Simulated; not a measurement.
From Si/C in the vapour at the seed back to seed temperature T: sublimation growth of silicon carbide: vapour species, transport through an inert gas, growth rate and heat balance. Computed by a small Python program. Command: `OMP_NUM_THREADS=1 python calculate.py 3121028 3121029 out.jsonl pvt inv`. One thread of a shared host (Intel(R) Xeon(R) Processor @ 2.30GHz), about 0.01 s of CPU time with the checks.

One-dimensional transport from source to seed; both surfaces are in equilibrium with SiC and carbon. Silicon is in excess in the vapour, so the carbon flux sets the growth. Molar volume of SiC 12.47 cm^3/mol; masses 28.09, 68.18 and 52.11 g/mol for Si, Si2C and SiC2.

Inputs (values chosen for the exercise, of the order of those over SiC in contact with graphite):
```
quantity                      value  unit
A(Si)                          12.8     -
B(Si)                         27450     K
A(Si2C)                       14.88     -
B(Si2C)                       34190     K
A(SiC2)                       15.11     -
B(SiC2)                       34120     K
source less seed temperature     69     K
```

Method. log10(p_i/Pa) = A_i - B_i/T. Si/C = (p_Si + 2 p_Si2C + p_SiC2)/(p_Si2C + 2 p_SiC2); the carbon carried is p_Si2C + 2 p_SiC2.

Task: A run gave the result below. Find the seed temperature T, known to lie between 2200 and 2700 K.

Si/C in the vapour at the seed = 2.251653

Result:

Each step takes the trial c = (a f_b - b f_a)/(f_b - f_a), f being the result less the target and a, b, c the logarithms of the listed values; c replaces end b, the old b replaces a if the sign of f changed, and otherwise f_a is halved.

Scan of the range:
```
seed temperature T (K)  Si/C in the vapour at the seed
2200                                           2.89119
2280                                           2.44146
2360                                           2.11098
2440                                           1.86367
2520                                           1.67553
2610                                           1.51448
2700                                           1.39198
```

False position (Illinois rule, in the logarithm of the input) inside the bracket:
```
step    end a    end b    trial  Si/C in the vapour at the seed
1     2280.00  2360.00  2325.61                         2.24109
2     2280.00  2325.61  2321.00                         2.25981
3     2325.61  2321.00  2323.01                         2.25162
4     2321.00  2323.01  2323.00                         2.25165
5     2321.00  2323.00  2323.00                         2.25165
6     2323.00  2323.00  2323.00                         2.25165
```

Si/C in the vapour at the seed falls at every point of a 13-point scan of the range (every second point is shown), so one value fits; it is bracketed by 2280 and 2360. Answer: seed temperature T = 2323 K.
